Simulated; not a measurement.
# Charge stability of a double quantum dot, constant-interaction model with a charge sensor, step by step

Numbers from a small program (`OMP_NUM_THREADS=1 python calculate.py 2470007 2470008 out.jsonl`; about 0.01 s on one thread of a shared Intel Xeon 2.30GHz). Printed values are rounded.

Capacitance matrix C = [[C1, -Cm], [-Cm, C2]], C1 = G1 + X1 + Cm + L1, C2 = G2 + X2 + Cm + L2. Gate charges n1 = (G1 V1 + X1 V2)/q, n2 = (X2 V1 + G2 V2)/q. The state (N1, N2) has U = (1/2) d^T E d with d = (N1 - n1, N2 - n2) and E = q^2 C^(-1). Leads at 0 V; no tunnel coupling, spin or level spacing. The sensor reads s1 <N1> + s2 <N2>.

Inputs (values chosen for the exercise): gate 1 to dot 1 G1 = 1.6 aF; gate 2 to dot 2 G2 = 0.99 aF; gate 2 to dot 1 X1 = 0.16 aF; gate 1 to dot 2 X2 = 0.2 aF; between the dots Cm = 1.8 aF; dot 1 to leads and ground L1 = 4.4 aF; dot 2 to leads and ground L2 = 5.8 aF; sensor weight of dot 1 s1 = 0.8; sensor weight of dot 2 s2 = 0.3; temperature T = 6.4 K; voltage of gate 1 V1 = 43.3 mV; voltage of gate 2 V2 = 147 mV.

Constants: q = 1.602176634e-19 C, kB = 1.380649e-23 J/K, Vt = kB T/q. Results are converted to the units shown.

## Charging energies and lever arms

E = q^2 C^(-1) holds EC1, EC2 on the diagonal and ECm off it; the lever arms are A = C^(-1) [[G1, X1], [X2, G2]] (row: dot, column: gate).

C (aF):
```
      1     2
1  7.96  -1.8
2  -1.8  8.79
```

E (meV):
```
         1        2
1  21.1052   4.3219
2   4.3219  19.1123
```

lever arms (eV/V):
```
          1         2
1  0.216160  0.047782
2  0.067018  0.122413
```

gate charges: n1 0.579212, n2 0.962378

ECm is 21.5 % of the geometric mean of EC1 and EC2.

## Energies and occupation of the charge states

U for N1, N2 = 0, 1, 2; p is proportional to exp(-U/kB T), normalised over these nine states.

```
state  U (meV)         p
(0,0)  14.8000  0.000000
(0,1)   3.4596  0.060855
(0,2)  11.2315  0.000000
(1,0)   8.9689  0.000003
(1,1)   1.9504  0.939142
(1,2)  14.0442  0.000000
(2,0)  24.2430  0.000000
(2,1)  21.5464  0.000000
(2,2)  37.9620  0.000000
```

mean charges: <N1> 0.939145, <N2> 0.999997
sensor signal = 1.05131

The ground state is (1,1), 1.51 meV (2.74 kB T) below (0,1).

## Triple points

The states (0,0), (1,0), (0,1) meet where E n = (EC1/2, EC2/2), and (1,1), (1,0), (0,1) where E n = (EC1/2 + ECm, EC2/2 + ECm); the gate voltages follow from n.

gate charges:
```
                      n1        n2
electron point  0.416917  0.405722
hole point      0.583083  0.594278
```

gate voltages (mV):
```
                     V1       V2
electron point  35.9078  58.4064
hole point      49.7756  86.1199
```

distance between the points = 30.9896 mV

The line between the two points is the (1,0)-(0,1) transition, where an electron moves from dot to dot.
